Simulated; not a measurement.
# Changing the activity of metal 1 in an alloy

Model: Ellingham lines: oxide stability, oxygen pressures, gas ratios and reactions at interfaces. Computed by a small Python program. Command: `OMP_NUM_THREADS=1 python calculate.py 3030129 3030130 out.jsonl elling sweep`. One thread of a shared host (Intel(R) Xeon(R) Processor @ 2.30GHz), about 0.01 s of CPU time with the checks.

dG = dH - T dS with constant dH and dS, pure solids at unit activity unless said otherwise, pressures in bar. The gas reaction is 2 H2 + O2 -> 2 H2O. Melting, changes of phase, lower oxides and carbides, which would bend or add lines, are left out.

Inputs (values chosen for the exercise, modelled on WO2 (oxide 1) and SiO2 (oxide 2)):
```
quantity,value,unit
dH of oxide 1,-576.9,kJ/mol O2
dS of oxide 1,-174,J/(mol K)
dH of oxide 2,-909.2,kJ/mol O2
dS of oxide 2,-173,J/(mol K)
"metal atoms per O2 in oxide 1, n",1,-
temperature T,775,K
```

Reactions per mole of O2: W + O2 -> oxide 1; Si + O2 -> oxide 2.

Constants: R = 8.314462618 J/(mol K).

Method. dG = dH - T dS; metal and oxide coexist at log10 p(O2) = dG/(R T ln 10). Metal 2 + oxide 1 -> metal 1 + oxide 2 has dG_x = dG_2 - dG_1 per mole of O2 moved. With metal 1 dissolved at activity a the reaction gains n R T ln a; it is at equilibrium for log10 a* = -dG_x/(n R T ln 10). The lines cross at T_x = (dH_2 - dH_1)/(dS_2 - dS_1).

One run for each value:
```
activity of metal 1 in an alloy,dG_x at the activity a (kJ/mol O2),"dG_x, pure metals (kJ/mol O2)"
1.00e-08,-451.77,-333.075
1.00e-07,-436.94,-333.075
1.00e-06,-422.10,-333.075
1.00e-05,-407.26,-333.075
1.00e-04,-392.42,-333.075
1.00e-03,-377.59,-333.075
1.00e-02,-362.75,-333.075
1.00e-01,-347.91,-333.075
1.00e+00,-333.07,-333.075
```

Over the rows, dG_x at the activity a (kJ/mol O2) rises from -452 to -333; dG_x, pure metals (kJ/mol O2) does not change. dG_x falls by n R T ln 10 = 14.84 kJ for each decade of dilution; it is negative already for the pure metal.

Extremes, crossings and ranges named in words are read from the listed rows.
